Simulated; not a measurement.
Which input was changed? Model: mobility limited by charged threading dislocations. Computed by a small Python program. Command: `OMP_NUM_THREADS=1 python calculate.py 3019214 3019215 out.jsonl disl which`. One thread of a shared host (Intel(R) Xeon(R) Processor @ 2.30GHz), about 0.09 s of CPU time with the checks.

Parallel lines trap electrons, one site every c, and the current flows across them. Donors are taken as fully ionised and statistics as non-degenerate; SI units, mass times m_0.

Inputs (values chosen for the exercise, modelled on ZnO):
```
quantity                                  value        unit
effective mass m                           0.26         m_0
permittivity eps                            8.1           -
site spacing c along the line               5.2    angstrom
largest filling f_0                         0.4           -
acceptor level E_t below the band edge     0.46          eV
dislocation density N_dis               3.4e+08      1/cm^2
donor density N                         1.4e+17      1/cm^3
lattice mobility at 300 K                   370  cm^2/(V s)
temperature T                               350           K
```

Band: parabolic. Filling of the line: given.

Constants: eps_0 = 8.8541878128e-12 F/m; k_B = 1.380649e-23 J/K; e = 1.602176634e-19 C; hbar = 1.054571817e-34 J s; m_0 = 9.1093837015e-31 kg.

Method:
- The filling is f = f_0; Read radius R = sqrt(f/(pi c N)). Free electrons n = N - f N_dis/c; screening length lambda = sqrt(eps eps_0 k_B T/(e^2 n)).
- tau(k) = hbar^3 (eps eps_0)^2 c^2 (1 + 4 lambda^2 k^2)^(3/2)/(N_dis m e^4 f^2 lambda^4), k the wave number across the lines; mu_dis = (e/m) int x tau exp(-x) dx with x = hbar^2 k^2/(2 m k_B T), 160 Gauss-Legendre points in sqrt(x) from 0 to sqrt(32). Closed form for lambda k >> 1: mu = 30 sqrt(2 pi) (eps eps_0)^2 c^2 (k_B T)^(3/2)/(N_dis e^3 f^2 lambda sqrt(m)).
- Other processes: Brooks-Herring mobility of a classical gas, mu_I = 128 sqrt(2 pi) (eps eps_0)^2 (k_B T)^(3/2)/(N e^3 sqrt(m) [ln(1 + b) - b/(1 + b)]), b = 24 m k_B T lambda^2/hbar^2; lattice mobility times (T/300 K)^(-2); Matthiessen's rule.

Task: One of these inputs alone was changed, within the range given: effective mass m (0.13 to 0.52); dislocation density N_dis (1.7e+08 to 6.8e+08); donor density N (7e+16 to 2.8e+17); temperature T (175 to 600). Which one, and to what value?

Results:
```
run     resistivity (ohm cm)  total mobility (cm^2/(V s))  dislocation mobility (cm^2/(V s))
before             0.1788453                     254.0236                           32790.91
after              0.3023881                     150.2404                           43333.00
```

Result:

Each candidate set to reproduce resistivity, and what it then gives:
```
candidate                               range searched  value needed  total mobility (cm^2/(V s))  dislocation mobility (cm^2/(V s))
effective mass m (m_0)                    0.13 to 0.52  out of reach                            -                                  -
dislocation density N_dis (1/cm^2)  1.7e+08 to 6.8e+08  out of reach                            -                                  -
donor density N (1/cm^3)              7e+16 to 2.8e+17      8.247e16                       258.47                              24923
temperature T (K)                           175 to 600         464.0                       150.24                              43333
```

Only temperature T fits every result: it went from 350 to 464 K. The next best candidate, donor density N, misses one result by 72 %.

Caution: the potential of a line filled this far exceeds the acceptor depth E_t = 0.46 eV, so its own charge would keep f lower. Caution: the Read radius sqrt(f/(pi c N)) exceeds three screening lengths: the line potential is not weak, and the Born approximation overstates the scattering, possibly several times.
